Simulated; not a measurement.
X-ray photoelectron analysis of a thin oxide on a semiconductor: attenuation lengths, thickness, angle series and band offsets. Which input was changed? Computed by a small Python program. Command: `OMP_NUM_THREADS=1 python calculate.py 3113134 3113135 out.jsonl xps which`. One thread of a shared host (Intel(R) Xeon(R) Processor @ 2.30GHz), about 0.03 s of CPU time with the checks.

The same element is seen in the oxide and in the substrate, at nearly the same kinetic energy; films are flat and uniform, and the work function is ignored.

Inputs (values chosen for the exercise, modelled on SiO2 on silicon): photon energy = 650 eV; binding energy of the core level = 99.4 eV; oxide density = 2.18 g/cm^3; oxide formula mass = 60.08 g/mol; valence electrons per oxide formula = 16; oxide gap = 8.75 eV; substrate density = 2.33 g/cm^3; substrate formula mass = 28.09 g/mol; valence electrons per substrate formula = 4; substrate gap = 1.12 eV; oxide thickness d = 3.6 nm; emission angle from the normal = 15 degrees; attenuation length over inelastic mean free path = 0.93; carbon overlayer = 0.8 nm; counts in the two peaks together = 10000.

Method:
- TPP-2M: lambda = E/(E_p^2 [b ln(c E) - C/E + D/E^2]) in angstrom, E_p = 28.8 sqrt(N_v rho/M), b = -0.10 + 0.944/sqrt(E_p^2 + E_g^2) + 0.069 rho^0.1, c = 0.191/sqrt(rho), U = N_v rho/M, C = 1.97 - 0.91 U, D = 53.4 - 20.8 U, with E = photon energy less binding energy in eV.
- Attenuation length L = factor x lambda.
- R_0 = (rho_o/M_o) L_o/((rho_s/M_s) L_s); peak ratio R = I_ox/I_sub = R_0 [exp(d/(L_o cos theta)) - 1]; hence d = L_o cos theta ln(1 + R/R_0). A carbon layer weakens both peaks alike, by exp(-d_C/(L_o cos theta)) if its L is taken equal to L_o. This R_0 leaves out intrinsic losses from the substrate peak, so calibrated values can be larger.
- With x = d/(L_o cos theta): d ln d/d ln R = (1 - exp(-x))/x = -d ln d/d ln R_0; counting error of R = 1/sqrt(N f (1 - f)), f the oxide share, which times the sensitivity gives that of d; an angle error adds tan(theta) d theta; d is proportional to L_o at fixed R_0. Assumed errors: 5 % in R_0, 1 degree, 5 % in L_o.

Task: One of these inputs alone was changed, within the range given: photon energy (400 to 1300); oxide density (1.09 to 4.36); oxide thickness d (1.8 to 7.2); counts in the two peaks together (5000 to 2e+04). Which one, and to what value?

Results:
```
run      ratio R  counting error of d (%)  L in the oxide (nm)
before  3.917221                 1.042180             1.784412
after   2.566443                 1.059111             1.784412
```

Result:

Each candidate set to reproduce ratio R, and what it then gives:
```
candidate                         range searched  value needed  counting error of d (%)  L in the oxide (nm)
photon energy (eV)                   400 to 1300         810.5                   1.0576               2.1509
oxide density (g/cm^3)              1.09 to 4.36         1.565                   0.9795               1.9119
oxide thickness d (nm)                1.8 to 7.2         2.980                   1.0591               1.7844
counts in the two peaks together   5000 to 2e+04     no effect                        -                    -
```

Only oxide thickness d fits every result: it went from 3.6 to 2.98 nm. The next best candidate, oxide density, misses one result by 7.5 %.
